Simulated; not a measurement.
# p-channel MOS with a buried SiGe layer: buried and surface channels, step by step

Computed by a small program: `OMP_NUM_THREADS=1 python calculate.py 2042097 2042098 out.jsonl`, one thread of a shared Intel Xeon 2.30GHz, about 0.03 s for the whole run. Printed values are rounded.

Gate, insulator, undoped silicon cap (tc), undoped SiGe layer (tw), n-type body with full ionisation. One permittivity for all semiconductor layers. u is the upward band bending at the top of the SiGe layer, where the buried holes p2 sit as a sheet; the surface holes p1 sit at the insulator. Each sheet is one two-dimensional band: p = D Vt ln(1 + exp(eta)), D = m m0 q/(pi hbar^2). E0 = Eg - Vt ln(Nc/Nd) is the height of the Fermi level above the valence edge in the neutral body. Cox = eps0 eox/tox.

Values chosen for this exercise; band and dielectric values close to those of silicon:
- T = 300 K (temperature)
- Eg = 1.11 eV (band gap)
- eps_r = 11.6 (relative permittivity)
- Nc = 2.75e19 cm^-3 (conduction-band density of states at T)
- eox = 3.9 (relative permittivity of the gate insulator (close to silicon dioxide))
- tox = 4.8 nm (insulator thickness)
- Nd = 5.1e17 cm^-3 (donor density of the body below the channel)
- Vfb = 0.65 V (flat-band voltage)
- x = 0.49 (germanium fraction of the buried layer)
- kv = 0.82 eV (valence-band offset per unit of x)
- tc = 1.5 nm (silicon cap thickness)
- tw = 10.7 nm (thickness of the SiGe layer)
- m1 = 0.59 m0 (density-of-states mass of holes at the surface)
- m2 = 0.25 m0 (density-of-states mass of holes in the SiGe)
- u1 = 59 cm^2/(V s) (hole mobility at the surface)
- u2 = 130 cm^2/(V s) (hole mobility in the SiGe)
- Eq = 0.04 eV (quantisation energy, taken equal in both channels)
- Vg = -0.73 V (gate voltage)

Constants: q = 1.602176634e-19 C, kB = 1.380649e-23 J/K, hbar = 1.054571817e-34 J s, m0 = 9.1093837015e-31 kg, Vt = kB T/q, eps0 = 8.8541878128e-14 F/cm where lengths are in cm. Results are converted to the units shown.

Range of the model: Fixed quantisation energies and sheet charges are rough: real levels rise with the field, and thin caps let the two channels merge.

## Starting value

u = 0.7 V.

u at the start = 0.7 V

## Iteration 1: new u

Depletion below the SiGe: u - Vt = q Nd W^2/(2 eps0 eps_r) + q Nd W tw/(eps0 eps_r); N_dep = Nd W; eta2 = (u + kv x - Eq - E0)/Vt; us = u + q (N_dep + p2) tc/(eps0 eps_r); eta1 = (us - Eq - E0)/Vt; Vg = Vfb - us - q (N_dep + p1 + p2)/Cox. Newton step u(new) = u - (Vg(u) - Vg)/s, s = dVg/du by central differences over 1e-6 V.

W = 31.8354 nm
N_dep = 1.62361e12 cm^-2
p2 = 6.03702e12 cm^-2
us = 0.879250 V
p1 = 9.71124e9 cm^-2
Vg(u) = -1.93750 V
s = -24.5948
u after iteration 1 = 0.650904 V

## Iteration 2: new u

As before.

W = 30.3590 nm
N_dep = 1.54831e12 cm^-2
p2 = 2.19057e12 cm^-2
us = 0.738390 V
p1 = 4.18074e7 cm^-2
Vg(u) = -0.921081 V
s = -15.6690
u after iteration 2 = 0.638709 V

## Course of the iteration

Stop when the step is below 1e-10 V, or after 40 iterations.

Course of the iteration:
```
iteration  u before the step (V)  step (V)
1                            0.7   -0.0491
2                       0.650904   -0.0122
3                       0.638709  -1.45e-3
4                       0.637256  -2.09e-5
5                       0.637235  -4.32e-9
6                       0.637235   < 1e-14
```

Converged in 6 iterations.

## Hole sheets and mean mobility

converged u = 0.637235 V

Depletion below the SiGe: u - Vt = q Nd W^2/(2 eps0 eps_r) + q Nd W tw/(eps0 eps_r); N_dep = Nd W; eta2 = (u + kv x - Eq - E0)/Vt; us = u + q (N_dep + p2) tc/(eps0 eps_r); eta1 = (us - Eq - E0)/Vt; Vg = Vfb - us - q (N_dep + p1 + p2)/Cox. Share p2/(p1 + p2); mean mobility (u1 p1 + u2 p2)/(p1 + p2); field in the cap q (N_dep + p2)/(eps0 eps_r).

p2 = 1.49117e12 cm^-2
p1 = 1.28315e7 cm^-2
share in the SiGe = 99.9991 %
mean mobility = 129.999 cm^2/(V s)
field in the cap = 0.470790 MV/cm
drop across the cap = 0.0706185 V

The drop across the cap is 0.176 of the offset kv x = 0.402 eV, so the surface is the shallower well for holes.
